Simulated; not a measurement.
Inside a calculation. Model: photoconductance decay in a wafer: bulk and surface recombination modes, and iron detection by pair splitting. Computed by a small Python program that keeps every step. Command: `OMP_NUM_THREADS=1 python calculate.py 3112172 3112173 out.jsonl pcd walk`. One thread of a shared host (Intel(R) Xeon(R) Processor @ 2.30GHz), about 0.01 s of CPU time with the checks. Intermediate numbers are printed to about 6 digits and carried at full precision; extremes and crossings named in words are read from the listed rows.

Both faces of the wafer have the same S; injection is low and all coefficients are constant. x runs from -W/2 to W/2.

Inputs (values chosen for the exercise, modelled on p-type silicon):

| quantity | value | unit |
|---|---|---|
| thickness W | 775 | micrometre |
| diffusivity D | 27.6 | cm^2/s |
| bulk lifetime tau_b without iron | 32 | microsecond |
| surface recombination velocity S | 2.1 | cm/s |
| absorption coefficient alpha | 1900 | 1/cm |
| iron density [Fe] | 1.1e+12 | 1/cm^3 |
| electron cross section of Fe_i | 1.2e-14 | cm^2 |
| effective electron cross section of FeB | 2.8e-16 | cm^2 |
| thermal velocity v_th | 1.1e+07 | cm/s |
| boron density N_A | 8.6e+15 | 1/cm^3 |
| storage temperature T | 293 | K |

Constants: k_B = 8.617333262e-05 eV/K.

## Newton steps for the first mode

h = S W/(2 D). Solve f(b) = b sin b - h cos b = 0 from b = (pi/2) sqrt(h/(h + pi^2/4)), with f'(b) = (1 + h) sin b + b cos b; four steps.

h = 0.00294837

Steps:

| step | b | residual f(b) |
|---|---|---|
| 0 | 0.0542665 | -6.23844e-07 |
| 1 | 0.0542722 | 3.29581e-11 |
| 2 | 0.0542722 | 0 |
| 3 | 0.0542722 | 0 |
| 4 | 0.0542722 | 0 |

## Decay rates of the even modes

Even modes cos(a x) obey b tan b = S W/(2 D) with b = a W/2, odd modes sin(a x) obey -b cot b = S W/(2 D); each decays at the rate 1/tau_b + D a^2.

The first four even modes: b, surface rate and decay time:

| n | b_n | surface rate D a^2 (1/s) | decay time (microsecond) |
|---|---|---|---|
| 0 | 0.05427 | 5.41403e+01 | 31.9447 |
| 1 | 3.14253 | 1.81520e+05 | 4.6999 |
| 2 | 6.28365 | 7.25755e+05 | 1.3210 |
| 3 | 9.42509 | 1.63281e+06 | 0.6009 |

## Effective lifetime

tau_eff is the decay time of the first mode. The surface time is 1/(D a^2) of that mode; shortcuts for it are W/(2 S), W^2/(pi^2 D) and their sum, whose error is sum/surface time - 1.

tau_eff = 31.9447 microsecond

surface time = 18470.5 microsecond

W/(2 S) = 18452.4 microsecond

W^2/(pi^2 D) = 22.0493 microsecond

error of the sum = 0.0211738 %

tau_eff/tau_b = 0.998271

The surfaces are slow against diffusion, so W/(2 S) is the larger part. tau_eff is within 0.17 % of tau_b.

## Weights of the modes

Light from one face makes n(x, 0) proportional to exp(-alpha (x + W/2)). Only even modes carry the thickness average: weight c_n = [sin b/b] int n cos(a x) dx / (int cos^2(a x) dx x mean n), with int exp(-alpha (x + W/2)) cos(a x) dx = [alpha cos b (1 - E) + a sin b (1 + E)]/(alpha^2 + a^2), E = exp(-alpha W), and int cos^2 = W/2 + sin(2 b)/(2 a).

weights c_0 to c_5: 0.999057  0.000596  0.000148  0.000065  0.000036  0.000023

## The decay curve

Mean density = sum_n c_n exp(-t/tau_n) over 60 modes; the local decay time is -1/(d ln n/dt).

Decay:

| t / (W^2/(pi^2 D)) | t (microsecond) | mean density/start | local decay time (microsecond) |
|---|---|---|---|
| 0.02 | 0.4410 | 0.986055 | 31.6598 |
| 0.05 | 1.1025 | 0.965714 | 31.7826 |
| 0.10 | 2.2049 | 0.932827 | 31.8456 |
| 0.20 | 4.4099 | 0.870475 | 31.8906 |
| 0.50 | 11.0246 | 0.707527 | 31.9297 |
| 1.00 | 22.0493 | 0.500991 | 31.9426 |
| 2.00 | 44.0986 | 0.251224 | 31.9446 |

The local decay time goes from 31.7 to 31.9 microsecond against tau_eff = 31.9. Higher modes matter little here.

## Iron from pair splitting

Low-injection rates add: 1/tau = 1/tau_eff + v_th sigma [Fe], with sigma of FeB before and of Fe_i after the pairs are split; [Fe] = C (1/tau_after - 1/tau_before), C = 1/(v_th (sigma_i - sigma_FeB)); a 1 % change needs about [Fe] = 0.01 C/tau_eff. The value for FeB is an effective one that includes re-emission from its level.

lifetime with pairs = 28.8250 microsecond

lifetime after splitting = 5.66559 microsecond

factor C = 7.75675e+12 microsecond/cm^3

drop of the lifetime = 80.3449 %

[Fe] for a 1 % change at this tau_eff = 2.42818e+09 1/cm^3

The other recombination paths cancel in the difference of rates, but they set how large the change is: 80 % is easy to see.

## Pairs form again

Association time tau_a = 5.7e5 (T/N_A) exp(0.66 eV/(k_B T)) s with T in K and N_A in 1/cm^3 (an empirical form); the unpaired share is exp(-t/tau_a).

tau_a = 72.8608 min

time until 5 % have paired = 224.236 s

time until 99 % have paired = 5.59228 h

Checks made by the program: Newton steps against bracketing (relative difference below 1e-10); sum of 400 weights (relative difference 2e-09).
